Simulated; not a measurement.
Liquidus of a compound AB in a simple-solution melt, liquid-phase epitaxy and vapour pressures: one step, computed by a small program.

x is the atom fraction of B in the melt. The melt is a simple solution: R T ln gamma_B = W (1 - x)^2, R T ln gamma_A = W x^2, W = a + b T. The solid AB is stoichiometric.

Question. Layer thickness. Semi-infinite melt (Hsieh): step d = 2 dT sqrt(D t/pi)/(C_S m); ramp d = (4/3) c sqrt(D/pi) t^(3/2)/(C_S m); supercooling is their sum. A melt of depth w can give at most w (undercooling)/(C_S m).

Inputs (values chosen for the exercise, modelled on InP for the melt):
```
quantity,value,unit
saturation temperature T,965,K
step dT,11,K
cooling rate c,0.94,K/min
growth time t,0.38,min
diffusivity in the melt D,2e-05,cm^2/s
melt depth w,4.4,mm
```

Growth programme: supercooling (step, then ramp).

C_S = 1.978644e+22 1/cm^3

slope m = 1.809775e-19 K cm^3

Give: thickness d; largest thickness from this melt; sqrt(D t)/w.

Answer.

thickness d = 0.75620 micrometre

largest thickness from this melt = 13.955 micrometre

sqrt(D t)/w = 0.048532

The layer uses 5 % of what the melt could give.

The run behind this took 0.11 s of wall time on one thread of Intel Xeon at 2.3 GHz. The host was shared, so the time is rough.
